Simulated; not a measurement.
# Sublimation growth of silicon carbide: vapour species, transport through an inert gas, growth rate and heat balance, step by step

A worked calculation. Computed by a small Python program that keeps every step. Command: `OMP_NUM_THREADS=1 python calculate.py 3120427 3120428 out.jsonl pvt walk`. One thread of a shared host (Intel(R) Xeon(R) Processor @ 2.30GHz), about 0.01 s of CPU time with the checks. Intermediate numbers are printed to about 6 digits and carried at full precision; extremes and crossings named in words are read from the listed rows.

One-dimensional transport from source to seed; both surfaces are in equilibrium with SiC and carbon. Silicon is in excess in the vapour, so the carbon flux sets the growth. Molar volume of SiC 12.47 cm^3/mol; masses 28.09, 68.18 and 52.11 g/mol for Si, Si2C and SiC2.

Inputs (values chosen for the exercise, of the order of those over SiC in contact with graphite): A(Si) = 12.79; B(Si) = 27460 K; A(Si2C) = 14.93; B(Si2C) = 34170 K; A(SiC2) = 15.06; B(SiC2) = 34080 K; seed temperature T = 2340 K; source less seed temperature = 28 K; gap L = 1.3 cm; inert gas pressure p = 14000 Pa; diffusivity at 273 K and 1e5 Pa = 0.14 cm^2/s; temperature exponent of D = 1.85; sticking coefficient alpha = 0.45; thermal conductivity of the crystal = 0.17 W/(cm K); heat released per mole of SiC = 608 kJ/mol; boule length = 0.95 cm.

Constants: k_B = 1.380649e-23 J/K; u = 1.6605390666e-27 kg; N_A = 6.02214076e+23 1/mol.

## Vapour at seed and source

log10(p_i/Pa) = A_i - B_i/T. Si/C = (p_Si + 2 p_Si2C + p_SiC2)/(p_Si2C + 2 p_SiC2); the carbon carried is p_Si2C + 2 p_SiC2.

pressures at the seed (Pa): Si 11.3490, Si2C 2.1254, SiC2 3.1325

pressures at the source (Pa): Si 15.6213, Si2C 3.1630, SiC2 4.6570

Si/C in the vapour at the seed = 2.23257

total at the source = 23.4413 Pa

ratio of carbon carried, source over seed = 1.48705

Si is the main species at the seed.

## Transport and growth rate

D = D0 (T_m/273)^n (1e5/p) at the mean temperature T_m. Flux of species i: J_i = (p_source - p_seed)/(R_d + R_i), R_d = k_B T_m L/D, R_i = 2 sqrt(2 pi m_i k_B T_m)/alpha for the two surfaces. Growth rate = (J_Si2C + 2 J_SiC2) V_m/N_A. Excess silicon = (J_Si + 2 J_Si2C + J_SiC2)/(J_Si2C + 2 J_SiC2) - 1.

D = 53.8197 cm^2/s

R_d/R_i for SiC2 = 132.878

fluxes (1/(cm^2 s)): Si 5.41220e+15, Si2C 1.31048e+15, SiC2 1.92740e+15

growth rate = 0.00385046 mm/h

excess silicon per SiC grown = 0.928368

time for the boule at this rate = 2467.24 h

Diffusion through the gas limits the rate. These fluxes carry 0.93 silicon atoms per SiC beyond what growth needs; they must escape or react with the walls, and the source is left rich in carbon.

## Self-heating of the growth face

The heat of growth q = rate x heat/V_m must flow back through the boule and raises its face by q h/k. With the back of the boule held at T, the face sits at T + x where x = q(T + x, dT - x) h/k; other heat flows are left out.

heat of growth at the first rate = 0.00521491 W/cm^2

rise of the face x = 0.0291173 K

rate with self-heating = 0.00384718 mm/h

loss of rate = 0.0852316 %

## Pressure as the throttle

The formulas are those given above.

Against the inert gas pressure:
```
p (Pa)   D (cm^2/s)  R_d/R_i for SiC2  rate (mm/h)
10      7.53475e+04       9.49132e-02  4.57050e-01
30      2.51158e+04       2.84740e-01  3.91091e-01
100     7.53475e+03       9.49132e-01  2.59929e-01
300     2.51158e+03       2.84740e+00  1.32795e-01
1000    7.53475e+02       9.49132e+00  4.89798e-02
3000    2.51158e+02       2.84740e+01  1.74730e-02
10000   7.53475e+01       9.49132e+01  5.37400e-03
30000   2.51158e+01       2.84740e+02  1.80433e-03
80000   9.41844e+00       7.59306e+02  6.78160e-04
```

The exponent d ln(rate)/d ln p is -0.14 between the first rows and -1.00 between the last; R_d equals R_i at p = 110 Pa. At 8e4 Pa the rate is 0.014 of that at 1000 Pa, which is why a high pressure can hold growth back during heat-up. Rows with p below a few times 23 Pa, the vapour pressure of the source, are outside the dilute model.

Checks made by the program: small-dT limit of the rate against the derivative of the pressures (relative difference 7e-06).
